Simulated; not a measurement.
Comparisons within one model: delta-doped layer in the Thomas-Fermi potential. A value that a table varies takes the place of the one given here.

All donors ionised in the plane z = 0, zero temperature, energies from the Fermi level EF of the Thomas-Fermi model, which lies at the bulk band edge; c = hbar^2/2m0, q = e^2/(4 pi eps0). gv = 1 equivalent valley, m_d = sqrt(m3^3/mz) in the plane. With n = (gv/3 pi^2)(m3 (-V)/c)^(3/2) and V'' = -(4 pi q/eps) n for z > 0, the solution is V = -b/(|z| + z0)^4 with sqrt(b) = 20/K, K = (4 pi q/eps)(gv/3 pi^2)(m3/c)^(3/2), and z0^5 = 4b/(e F0), e F0 = 2 pi q N/eps; 1e13/cm^2 = 1e-3/angstrom^2. Exchange and correlation are left out.

Subbands solve -(c/m_z) psi'' + V psi = E psi on 1280 points of spacing z0/80; up to ten levels for each group, kept if bound with an rms width below 2.5 z0.

Constants: hbar^2/2m0 = 3.80998211 eV angstrom^2; e^2/(4 pi eps0) = 14.39964547 eV angstrom.

Parameters, chosen for this exercise (near those of a delta-doped layer in GaAs; the results hold for these values, not for the real material): m3 = 0.065 m0 (density-of-states mass of a valley); mz = 0.065 m0 (mass along z); eps = 12.7 (dielectric constant); Nl = (0.036, 0.072, 0.14, 0.25, 0.43, 0.72, 1.2) x 1e13/cm^2 (sheet densities); N = 0.36 x 1e13/cm^2 (donor sheet density).

## Doping density

The well, the lowest level and the filling anew; at zero temperature n_i = g m_d (mu - E_i)/(2 pi c), with mu fixed by sum n_i = N.

Results:
```
N (1e13/cm^2)  z0 (angstrom)  depth (eV)  lowest (eV)  next - lowest (eV)  occupied  share of lowest (%)
0.036                  352.3      0.0226      -0.0109              0.0088         3                 81.9
0.072                  306.7      0.0393      -0.0203              0.0153         3                 76.4
0.14                   268.5      0.0669      -0.0366              0.0257         4                 70.8
0.25                   239.1      0.1065      -0.0609              0.0401         4                 66.1
0.43                   214.5      0.1643      -0.0978              0.0605         5                 61.7
0.72                   193.5      0.2481      -0.1530              0.0891         5                 57.7
1.2                    174.7      0.3734      -0.2378              0.1302         6                 53.8
```

What does this show, and why?

The depth grows as N^(4/5) and z0 shrinks as N^(-1/5): factors 16.5 and 2.02 for 33 times the doping. The lowest level deepens faster, with exponent 0.88, since the zero-point energy takes a smaller share of a deeper well (52 % falling to 36 %). The number of occupied subbands is 3 in the first row and 6 in the last. In GaAs depths above 0.3 eV reach the L valleys, and Si donors saturate near 1e13/cm^2. Up to N = 0.036 the donor spacing exceeds 1.5 Bohr radii (one radius, a0 eps/m with the density-of-states mass, is 103 angstrom), where a uniform sheet is a crude picture of discrete donors (beyond about three radii electrons stay on single donors).

## What each parameter does

z0, depth, lowest level and its rms width. Each row changes one parameter from the base and keeps the others.

Results:
```
case                   z0 (angstrom)  depth (eV)  lowest (eV)  rms z (angstrom)
base                          222.27      0.1425      -0.0838             32.28
N = 0.216 x 1e13/cm^2         246.18      0.0947      -0.0536             39.09
eps = 11.4                    208.33      0.1488      -0.0861             31.41
m3 = 0.075 m0                 203.99      0.1308      -0.0733             33.16
mz = 0.055 m0                 222.27      0.1425      -0.0812             34.72
```

What does this show?

The largest shifts from the base row, up to three for each result and ties (the steps differ in size, so this ranks the rows, not the parameters). z0 (angstrom): N +23.91, m3 -18.29, eps -13.95; unchanged at the printed digits by mz. depth (eV): N -0.0478, m3 -0.0117, eps +0.0063; unchanged at the printed digits by mz. lowest (eV): N +0.0302, m3 +0.0105, mz +0.0025. rms z (angstrom): N +6.80, mz +2.43, m3 +0.87, eps -0.87.

Computed by a small Python program: `OMP_NUM_THREADS=1 python calculate.py 1250036 1250037 out.jsonl` (the numbers bound the seed that draws the inputs); one thread of a shared host (Intel(R) Xeon(R) Processor @ 2.30GHz), about 0.05 s for the whole set of steps.
